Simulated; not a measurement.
From equilibrium yield back to source per H2 in the feed y_s: gas equilibrium in the Si-H-Cl system over solid silicon: deposition, etching and selectivity. Computed by a small Python program. Command: `OMP_NUM_THREADS=1 python calculate.py 3015541 3015542 out.jsonl sicl inv`. One thread of a shared host (Intel(R) Xeon(R) Processor @ 2.30GHz), about 0.5 s of CPU time with the checks.

Ideal gas over pure silicon; species H2, HCl, SiCl4, SiHCl3, SiH2Cl2, SiCl2; Cl2 and SiH4 are negligible. Pressures in bar.

Inputs (values chosen for the exercise, modelled on the Si-H-Cl system):
```
quantity,value,unit
temperature T,1390,K
pressure p,0.1,bar
HCl per H2 in the feed y_h,0,-
start: log10 p(HCl)/bar,-1.5,-
largest number of steps,60,-
```

Silicon source: SiHCl3.

dH of formation from Si, H2, Cl2 (kJ/mol): HCl -94.43, SiCl4 -662.1, SiHCl3 -496.1, SiH2Cl2 -323.8, SiCl2 -171.5

dS of formation (J/(mol K)): HCl 6.06, SiCl4 -130, SiHCl3 -103, SiH2Cl2 -91.3, SiCl2 35.8

Constants: R = 8.314462618 J/(mol K).

Method:
- Per H2: Cl = 3 y_s + y_h, H = 2 + 1 y_s + y_h, Si = y_s. Cl/H is conserved; Si/Cl is not.
- K_i = exp[-(dH_i - T dS_i)/(R T)]. Eliminating Cl2 with HCl, a species SiH_a Cl_c has p = K_i K_HCl^(-c) p(HCl)^c p(H2)^((a - c)/2) =: Q_i p(HCl)^c p(H2)^((a - c)/2).
- Two unknowns: for a trial p(HCl), p(H2) follows from the sum of pressures = p; the residual is r = log10[(sum c p)/(2 p(H2) + sum a p)] - log10(Cl/H), the sums running over all species with c chlorine and a hydrogen atoms, HCl included.
- Newton steps in log10 p(HCl) with a backward difference of 1e-6; where no p(H2) fits (a dash) the trial is lowered by 0.5 and later steps stay below it, by halving; the larger root for p(H2) is taken; stop at |r| < 1e-10.
- (Si/Cl) in equilibrium = sum of silicon species/(sum c p). Yield = 1 - (Si/Cl)eq/(Si/Cl)feed: positive for deposition, negative for etching. The feed is at the boundary when y_s/(Cl per H2) equals the equilibrium ratio.

Problem. A run gave the result below. Find the source per H2 in the feed y_s, known to lie between 0.026 and 0.057.

equilibrium yield = 0.4881452

Solution.

Each step takes the trial c = (a f_b - b f_a)/(f_b - f_a), f being the result less the target and a, b, c the logarithms of the listed values; c replaces end b, the old b replaces a if the sign of f changed, and otherwise f_a is halved.

Scan of the range:
```
source per H2 in the feed y_s,equilibrium yield
0.0260,0.540076
0.0296,0.508401
0.0338,0.475886
0.0385,0.444149
0.0439,0.412599
0.0500,0.382027
0.0570,0.352196
```

False position (Illinois rule, in the logarithm of the input) inside the bracket:
```
step,end a,end b,trial,equilibrium yield
1,0.0296000,0.0338000,0.0321507,0.488140
2,0.0296000,0.0321507,0.0321493,0.488150
3,0.0321507,0.0321493,0.0321500,0.488145
```

Equilibrium yield falls at every point of a 13-point scan of the range (every second point is shown), so one value fits; it is bracketed by 0.0296 and 0.0338. Answer: source per H2 in the feed y_s = 0.03215.
